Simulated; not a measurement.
# Ellingham lines: oxide stability, oxygen pressures, gas ratios and reactions at interfaces, step by step

A worked calculation. Computed by a small Python program that keeps every step. Command: `OMP_NUM_THREADS=1 python calculate.py 3017080 3017081 out.jsonl elling walk`. One thread of a shared host (Intel(R) Xeon(R) Processor @ 2.30GHz), about 0.01 s of CPU time with the checks. Intermediate numbers are printed to about 5 digits and carried at full precision; extremes and crossings named in words are read from the listed rows.

dG = dH - T dS with constant dH and dS, pure solids at unit activity unless said otherwise, pressures in bar. The gas reaction is 2 CO + O2 -> 2 CO2. Melting, changes of phase, lower oxides and carbides, which would bend or add lines, are left out.

Inputs (values chosen for the exercise, modelled on HfO2 (oxide 1) and SiO2 (oxide 2)): dH of oxide 1 = -1151 kJ/mol O2; dS of oxide 1 = -189 J/(mol K); dH of oxide 2 = -905.9 kJ/mol O2; dS of oxide 2 = -171 J/(mol K); dH of the gas reaction = -565 kJ/mol O2; dS of the gas reaction = -174 J/(mol K); metal atoms per O2 in oxide 1, n = 1; activity of metal 1 in an alloy = 0.002; temperature T = 650 K; gas ratio supplied, reducing over oxidising = 0.76; dH of 2 C + O2 -> 2 CO = -223 kJ/mol O2; dS of 2 C + O2 -> 2 CO = 175 J/(mol K).

Reactions per mole of O2: Hf + O2 -> oxide 1; Si + O2 -> oxide 2. Gas buffer: CO/CO2.

Constants: R = 8.314462618 J/(mol K).

## Free energies and dissociation pressures

dG = dH - T dS; metal and oxide coexist at log10 p(O2) = dG/(R T ln 10).

dG of oxide 1 = -1028.15 kJ/mol O2

dG of oxide 2 = -794.75 kJ/mol O2

log10 p(O2) of oxide 1 = -82.622

log10 p(O2) of oxide 2 = -63.866

Oxide 1 lies lower, so its metal takes oxygen from the other oxide. Such pressures are far below any vacuum and are set only by buffers.

## Displacement at an interface

Metal 2 + oxide 1 -> metal 1 + oxide 2 has dG_x = dG_2 - dG_1 per mole of O2 moved. With metal 1 dissolved at activity a the reaction gains n R T ln a; it is at equilibrium for log10 a* = -dG_x/(n R T ln 10). The lines cross at T_x = (dH_2 - dH_1)/(dS_2 - dS_1).

dG_x, pure metals = 233.4 kJ/mol O2

dG_x at the activity a = 199.81 kJ/mol O2

log10 a* = -18.756

Crossing temperature T_x: none between 300 and 2500 K

Oxide 1 is stable against metal 2, which can dissolve metal 1 only up to the activity 10^-18.8. Compounds of the two metals and mixed oxides are left out and can change the verdict.

## The gas buffer

log10 p(O2) of the gas = dG_gas/(R T ln 10) - 2 log10(ratio); an oxide is in equilibrium with the ratio log10 r* = (dG_gas - dG_oxide)/(2 R T ln 10).

dG of the gas reaction = -451.9 kJ/mol O2

log10 p(O2) of the gas = -36.076

log10 r* of oxide 1 = 23.154

log10 r* of oxide 2 = 13.776

The gas oxidises both metals. The window for selective oxidation is 9.38 decades of the ratio wide. Caution: at 1 bar of CO this gas lies below the carbon line and would drop soot, so the ratio cannot be held.

## Temperature at which the supplied gas reduces oxide 1; reduction by carbon

With r* the gas ratio in equilibrium with oxide 1 (a higher ratio reduces it), r* = ratio at T_r = (dH_gas - dH_1)/(dS_gas - dS_1 + 2 R ln ratio), given only if between 300 and 2500 K. Carbon reduces oxide 1 at 1 bar of CO above T_C = (dH_C - dH_1)/(dS_C - dS_1); log10 p(CO) at T = (dG_1 - dG_C)/(2 R T ln 10).

T_r: none between 300 and 2500 K

T_C = 2549.5 K

log10 p(CO) = -27.780

The CO line falls with T because the reaction makes gas, while oxide lines rise, so they cross. Pumping CO down to 1e-6 bar lowers T_C to 1563 K. Caution: T_C lies far above the range where constant dH and dS hold.

## The diagram

dG = dH - T dS for each reaction; the gas line is dG_gas - 2 R T ln(ratio), that is R T ln p(O2) of the supplied gas; the ratio in equilibrium with an oxide is log10 r* = (dG_gas - dG_oxide)/(2 R T ln 10).

Lines (kJ/mol O2):
```
T (K)   oxide 1  oxide 2  supplied gas  log10 r* 1  log10 r* 2
500    -1056.50  -820.40       -475.72      30.217      17.885
650    -1028.15  -794.75       -448.93      23.154      13.776
800     -999.80  -769.10       -422.15      18.739      11.207
950     -971.45  -743.45       -395.36      15.718       9.450
1100    -943.10  -717.80       -368.58      13.521       8.172
1250    -914.75  -692.15       -341.80      11.852       7.201
1400    -886.40  -666.50       -315.01      10.540       6.438
1600    -848.60  -632.30       -279.30       9.174       5.643
```

Oxide 1 is stable in the supplied gas at all these T. Oxide 2 is stable in the supplied gas at all these T. The gap of log10 r* between the oxides goes from 12.3 to 3.5 decades: it is the difference in dG over 2 R T ln 10. Caution: where the gas line lies below dH_C - T dS_C, the line of 2 C + O2 -> 2 CO, as it does in the colder rows at least, a gas at 1 bar of CO would drop soot.

Checks made by the program: the equilibrium ratio against the equilibrium constant of the reduction (relative difference below 1e-10).
